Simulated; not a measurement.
# Interface traps by the conductance method, one level: effects of single changes

MOS capacitor on an n-type substrate; psi is the band bending, negative in depletion; only majority carriers are counted. The traps exchange electrons with the conduction band; their admittance lies in parallel with Cd, and that pair in series with Cox and Rs. w = 2 pi f.

Parameters, values chosen for the exercise; band and dielectric values close to those of silicon:
- T = 350 K (temperature)
- eps_r = 11.5 (relative permittivity)
- Nd = 1.7e16 cm^-3 (donor density)
- EOT = 12 nm (equivalent oxide thickness)
- ps = -0.327 V (band bending psi)
- sn = 3.2e-16 cm^2 (capture cross-section for electrons)
- vth = 2.4e7 cm/s (thermal velocity)
- Nt = 1.4e10 cm^-2 (density of the level)
- Rs = 0.021 ohm cm^2 (series resistance times area)
- ft = 0.62 (occupation of the level at this bias)

Constants: q = 1.602176634e-19 C, kB = 1.380649e-23 J/K, Vt = kB T/q, eps0 = 8.8541878128e-14 F/cm where lengths are in cm. Results are converted to the units shown.

Each table varies one quantity; the others keep the values above.

## Admittance against frequency

Cox = 3.9 eps0/EOT, LD = sqrt(eps0 eps_r Vt/(q Nd)), u = psi/Vt, Cd = (eps0 eps_r/(sqrt(2) LD)) |exp(u) - 1|/sqrt(exp(u) - u - 1); ns = Nd exp(u); tau = ft/(sn vth ns), Cit = q Nt ft (1 - ft)/Vt. With x = w tau: Gp/w = Cit x/(1 + x^2), Cp = Cd + Cit/(1 + x^2). Z = Rs + 1/(i w Cox) + 1/(Gp + i w Cp); the bridge reads 1/Z = Gm + i w Cm. Ignoring Rs: Gp/w = w Cox^2 Gm/[Gm^2 + w^2 (Cox - Cm)^2].

Results:

| f (Hz) | x | Gp/w (nF/cm^2) | Cp (nF/cm^2) | Cm (nF/cm^2) | Gm/w (nF/cm^2) | extracted Gp/w (nF/cm^2) |
|---|---|---|---|---|---|---|
| 18 | 0.02746 | 0.4807 | 85.86 | 66.13 | 0.2852 | 0.4807 |
| 36 | 0.05491 | 0.9592 | 85.82 | 66.10 | 0.5692 | 0.9593 |
| 72 | 0.1098 | 1.901 | 85.66 | 66.02 | 1.129 | 1.901 |
| 150 | 0.2288 | 3.809 | 85.00 | 65.64 | 2.270 | 3.810 |
| 290 | 0.4423 | 6.482 | 83.00 | 64.49 | 3.904 | 6.482 |
| 590 | 0.8999 | 8.712 | 78.03 | 61.51 | 5.389 | 8.713 |
| 2400 | 3.661 | 4.454 | 69.56 | 56.06 | 2.889 | 4.456 |
| 4900 | 7.474 | 2.303 | 68.65 | 55.44 | 1.503 | 2.306 |
| 9900 | 15.10 | 1.155 | 68.42 | 55.28 | 0.7580 | 1.161 |
| 20000 | 30.51 | 0.5737 | 68.37 | 55.24 | 0.3827 | 0.5861 |
| 40000 | 61.01 | 0.2871 | 68.35 | 55.23 | 0.2036 | 0.3118 |

Estimate the missing row, f = 1200 Hz.

Computed row:

| f (Hz) | x | Gp/w (nF/cm^2) | Cp (nF/cm^2) | Cm (nF/cm^2) | Gm/w (nF/cm^2) | extracted Gp/w (nF/cm^2) |
|---|---|---|---|---|---|---|
| 1200 | 1.830 | 7.372 | 72.37 | 57.93 | 4.705 | 7.373 |

With this row back in the table: Gp/w goes from 0.481 through a maximum of 8.71 (at f = 590 Hz among the rows listed) to 0.287 nF/cm^2; the exact peak is 8.76 nF/cm^2 at 656 Hz. Cp falls from 85.9 towards Cd = 68.3 nF/cm^2 as the traps cease to follow. Among the rows the measured Gm/w is largest at 590 Hz.

## Sensitivity to the trap density

Same model as above.

At the peak frequency, f = 655.61 Hz.

Sensitivity to the trap density:

| Nt (cm^-2) | Cit/Cox | Gp/w (nF/cm^2) | Cm (nF/cm^2) | Gm/w (nF/cm^2) |
|---|---|---|---|---|
| 6e8 | 0.002610 | 0.3755 | 55.47 | 0.2449 |
| 1.5e9 | 0.006524 | 0.9387 | 55.84 | 0.6100 |
| 3.7e9 | 0.01609 | 2.315 | 56.74 | 1.493 |
| 9e9 | 0.03914 | 5.632 | 58.90 | 3.563 |
| 2.2e10 | 0.09568 | 13.77 | 64.19 | 8.322 |
| 5.5e10 | 0.2392 | 34.42 | 77.36 | 18.54 |
| 1.4e11 | 0.6089 | 87.61 | 108.1 | 35.46 |
| 3.4e11 | 1.479 | 212.8 | 160.1 | 47.76 |

Gp/w is proportional to Nt, while the reading Gm/w rises from 0.245 to 47.8 nF/cm^2, as Nt^(1.00) between the first two rows and Nt^(0.34) between the last two.

Numbers from a small program (`OMP_NUM_THREADS=1 python calculate.py 2030028 2030029 out.jsonl`; about 0.01 s on one thread of a shared Intel Xeon 2.30GHz).
